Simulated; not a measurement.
# From one set of inputs to another, one input at a time

Model: MOS capacitor with interface traps: C-V stretch-out, conductance peak and subthreshold swing. Computed by a small Python program. Command: `OMP_NUM_THREADS=1 python calculate.py 3023735 3023736 out.jsonl mostraps ladder`. One thread of a shared host (Intel(R) Xeon(R) Processor @ 2.30GHz), about 0.02 s of CPU time with the checks.

Energies at the interface are counted from the valence band. psi > 0 means bending towards depletion, so the surface potential is -psi. Boltzmann statistics, full ionisation, no quantum confinement. Traps are neutral when filled up to E_n, with a sharp (zero-temperature) occupation.

The inputs printed are set A. Set A is modelled on GaN, with an insulator like Si3N4; the values taken over come from a set modelled on GaAs, with an insulator like HfO2. Inputs not listed in the table keep their values of set A, so the rows need not describe a real material.

Inputs (values chosen for the exercise, modelled on GaN, with an insulator like Si3N4): gap E_g = 3.39 eV; electron mass m_e = 0.196 m_0; valleys M_c = 1; hole mass m_h = 1.37 m_0; dielectric constant eps_s = 9.13; doping N = 7.9e+16 cm^-3; insulator constant eps_ox = 7.12; insulator thickness t_ox = 26 nm; work-function difference phi_ms = -0.26 V; fixed charge N_f = 1.2e+11 cm^-2; trap density D_0 = 2.3e+11 cm^-2 eV^-1; neutrality level E_n = 1.27 eV; capture cross-section sigma = 6e-15 cm^2; band bending towards depletion psi = 0.27 V; temperature T = 200 K; peak density D_1 = 2e+12 cm^-2 eV^-1; peak width w = 0.086 eV; peak position E_p = 1.44 eV.

Substrate: n-type. Trap spectrum: flat plus a Gaussian peak.

Constants: m_0 = 9.1093837015e-31 kg; k_B = 1.380649e-23 J/K; h = 6.62607015e-34 J s; k_B = 8.617333262e-05 eV/K; eps_0 = 8.8541878128e-12 F/m; e = 1.602176634e-19 C.

Method:
- N_c = 2 M_c (2 pi m_e k_B T/h^2)^(3/2) and N_v = 2 (2 pi m_h k_B T/h^2)^(3/2), masses in units of m_0.
- n_i = sqrt(N_c N_v) exp(-E_g/2 k_B T); E_F = E_g - k_B T ln(N_c/N); phi_B = (k_B T/e) ln(N/n_i); L_D = sqrt(eps_s eps_0 k_B T/(e^2 N)); C_ox = eps_ox eps_0/t_ox.
- With u = psi/k_B T and r = (n_i/N)^2: F = sqrt(exp(-u) + u - 1 + r (exp(u) - u - 1)); Q_s = +sign(u) sqrt(2) eps_s eps_0 (k_B T/e) F/L_D; C_s = (eps_s eps_0/(sqrt(2) L_D)) |1 - exp(-u) + r (exp(u) - 1)|/F; at high frequency, below strong inversion, the terms in r are dropped.
- D(E) = D_0 + D_1 exp(-(E - E_p)^2/2 w^2).
- E_F at the interface is E_s = E_F - psi; Q_it = -e int from E_n to E_s of D(E) dE; C_it = e D(E_s) (per volt); V_G = phi_ms - psi - (Q_s + Q_it + e N_f)/C_ox.
- C_LF = [1/C_ox + 1/(C_s + C_it)]^-1; C_HF = [1/C_ox + 1/C_s(HF)]^-1; high-low estimate D = [(1/C_LF - 1/C_ox)^-1 - (1/C_HF - 1/C_ox)^-1]/e; stretch-out |dV_G/d psi| = 1 + (C_s + C_it)/C_ox; swing factor at this bending (the subthreshold swing when psi lies between phi_B and 2 phi_B) S = ln(10) (k_B T/e)(1 + (C_s(HF) + C_it)/C_ox).
- v = sqrt(3 k_B T/m) with the majority mass; surface density n_s = N exp(-psi/k_B T); tau = 1/(sigma v n_s); for a continuum of levels G_p/omega = C_it ln(1 + omega^2 tau^2)/(2 omega tau), which peaks at omega tau = 1.98, the frequency 1.98/(2 pi tau); potential fluctuations are left out.

Each row keeps all changes above it:
```
input moved                                from       to  C_HF (microF/cm^2)  peak frequency (Hz)  peak of G_p/omega (microF/cm^2)
set A                                         -        -             0.08966            5.056e+02                          0.01483
doping N (cm^-3)                        7.9e+16  4.5e+15             0.02978            2.880e+01                          0.01483
insulator constant eps_ox                  7.12     20.5             0.03238            2.880e+01                          0.01483
capture cross-section sigma (cm^2)        6e-15    2e-17             0.03238            9.600e-02                          0.01483
dielectric constant eps_s                  9.13     13.4             0.03885            9.600e-02                          0.01483
peak density D_1 (cm^-2 eV^-1)            2e+12  1.7e+13             0.03885            9.600e-02                          0.01483
insulator thickness t_ox (nm)                26      8.9             0.04032            9.600e-02                          0.01483
band bending towards depletion psi (V)     0.27      0.7             0.02473            1.402e-12                          0.01483
```

C_HF goes from 0.0897 to 0.0247, a factor 0.276 in all. The largest single move comes from doping N (a factor 0.332), and dielectric constant eps_s works against it (a factor 1.20). Peak frequency goes from 506 to 1.40e-12, a factor 2.77e-15 in all. The largest single move comes from band bending towards depletion psi (a factor 1.46e-11). The single moves hold for this order of the switches; the total does not depend on the order.

Caution (rows set A): the bulk E_F lies within 3 k_B T of the majority band, where the dopants may be only partly ionised. Caution (all rows): traps deeper than about 24 k_B T and minority carriers reach equilibrium slowly or not at all, so the charges here are limits for very slow sweeps.

Extremes, crossings and ranges named in words are read from the listed rows.
